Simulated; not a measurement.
Changing the temperature T: gas equilibrium in the Si-H-Cl system over solid silicon: deposition, etching and selectivity. Computed by a small Python program. Command: `OMP_NUM_THREADS=1 python calculate.py 3013867 3013868 out.jsonl sicl sweep`. One thread of a shared host (Intel(R) Xeon(R) Processor @ 2.30GHz), about 0.3 s of CPU time with the checks.

Ideal gas over pure silicon; species H2, HCl, SiCl4, SiHCl3, SiH2Cl2, SiCl2; Cl2 and SiH4 are negligible. Pressures in bar.

Inputs (values chosen for the exercise, modelled on the Si-H-Cl system):
```
quantity                       value  unit
pressure p                       0.3   bar
source per H2 in the feed y_s   0.03     -
HCl per H2 in the feed y_h     0.015     -
start: log10 p(HCl)/bar         -1.5     -
largest number of steps           60     -
```

Silicon source: SiHCl3.

dH of formation from Si, H2, Cl2 (kJ/mol): HCl -94.81, SiCl4 -656.3, SiHCl3 -500.4, SiH2Cl2 -325.5, SiCl2 -171.7

dS of formation (J/(mol K)): HCl 5.98, SiCl4 -125, SiHCl3 -104, SiH2Cl2 -93.3, SiCl2 36.6

Constants: R = 8.314462618 J/(mol K).

Method:
- Per H2: Cl = 3 y_s + y_h, H = 2 + 1 y_s + y_h, Si = y_s. Cl/H is conserved; Si/Cl is not.
- K_i = exp[-(dH_i - T dS_i)/(R T)]. Eliminating Cl2 with HCl, a species SiH_a Cl_c has p = K_i K_HCl^(-c) p(HCl)^c p(H2)^((a - c)/2) =: Q_i p(HCl)^c p(H2)^((a - c)/2).
- Two unknowns: for a trial p(HCl), p(H2) follows from the sum of pressures = p; the residual is r = log10[(sum c p)/(2 p(H2) + sum a p)] - log10(Cl/H), the sums running over all species with c chlorine and a hydrogen atoms, HCl included.
- Newton steps in log10 p(HCl) with a backward difference of 1e-6; where no p(H2) fits (a dash) the trial is lowered by 0.5 and later steps stay below it, by halving; the larger root for p(H2) is taken; stop at |r| < 1e-10.
- (Si/Cl) in equilibrium = sum of silicon species/(sum c p). Yield = 1 - (Si/Cl)eq/(Si/Cl)feed: positive for deposition, negative for etching. The feed is at the boundary when y_s/(Cl per H2) equals the equilibrium ratio.

One run for each value:
```
temperature T (K)  equilibrium yield  Si/Cl in equilibrium  share of chlorine as HCl
950                          -0.0012                0.2861                    0.0565
1030                          0.0570                0.2694                    0.1110
1110                          0.1353                0.2471                    0.1941
1190                          0.2233                0.2219                    0.3047
1280                          0.3049                0.1986                    0.4423
1360                          0.3388                0.1889                    0.5399
1440                          0.3402                0.1885                    0.5895
1520                          0.3267                0.1924                    0.6028
1600                          0.3093                0.1974                    0.6005
```

Describe the trends.

Over the rows, equilibrium yield goes from -0.00122 through a maximum among these rows, 0.340 at 1440, to 0.309; Si/Cl in equilibrium goes from 0.286 through a minimum among these rows, 0.189 at 1440, to 0.197; share of chlorine as HCl goes from 0.0565 through a maximum among these rows, 0.603 at 1520, to 0.600.

Caution (rows 950, 1030, 1110): at this temperature surface kinetics limit the rate, and the equilibrium yield only bounds the size of the real one.

Extremes, crossings and ranges named in words are read from the listed rows.
